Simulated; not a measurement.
Ellingham lines: oxide stability, oxygen pressures, gas ratios and reactions at interfaces: one step, computed by a small program.

dG = dH - T dS with constant dH and dS, pure solids at unit activity unless said otherwise, pressures in bar. The gas reaction is 2 H2 + O2 -> 2 H2O. Melting, changes of phase, lower oxides and carbides, which would bend or add lines, are left out.

Question. Temperature at which the supplied gas reduces oxide 1; reduction by carbon. With r* the gas ratio in equilibrium with oxide 1 (a higher ratio reduces it), r* = ratio at T_r = (dH_gas - dH_1)/(dS_gas - dS_1 + 2 R ln ratio), given only if between 300 and 2500 K. Carbon reduces oxide 1 at 1 bar of CO above T_C = (dH_C - dH_1)/(dS_C - dS_1); log10 p(CO) at T = (dG_1 - dG_C)/(2 R T ln 10).

Inputs (values chosen for the exercise, modelled on MgO (oxide 1) and SiO2 (oxide 2)):
```
quantity                                      value       unit
dH of oxide 1                                 -1208  kJ/mol O2
dS of oxide 1                                  -221  J/(mol K)
dH of the gas reaction                         -492  kJ/mol O2
dS of the gas reaction                         -110  J/(mol K)
temperature T                                   700          K
gas ratio supplied, reducing over oxidising  330000          -
dH of 2 C + O2 -> 2 CO                         -223  kJ/mol O2
dS of 2 C + O2 -> 2 CO                          175  J/(mol K)
```

Reactions per mole of O2: 2 Mg + O2 -> oxide 1; Si + O2 -> oxide 2. Gas buffer: H2/H2O.

dG of oxide 1 = -1053.3 kJ/mol O2

Constants: R = 8.314462618 J/(mol K).

Give: T_r; T_C; log10 p(CO).

Answer.

T_r: 2222 K

T_C = 2487 K

log10 p(CO) = -26.41

The CO line falls with T because the reaction makes gas, while oxide lines rise, so they cross. Pumping CO down to 1e-6 bar lowers T_C to 1574 K. Caution: T_C lies far above the range where constant dH and dS hold.
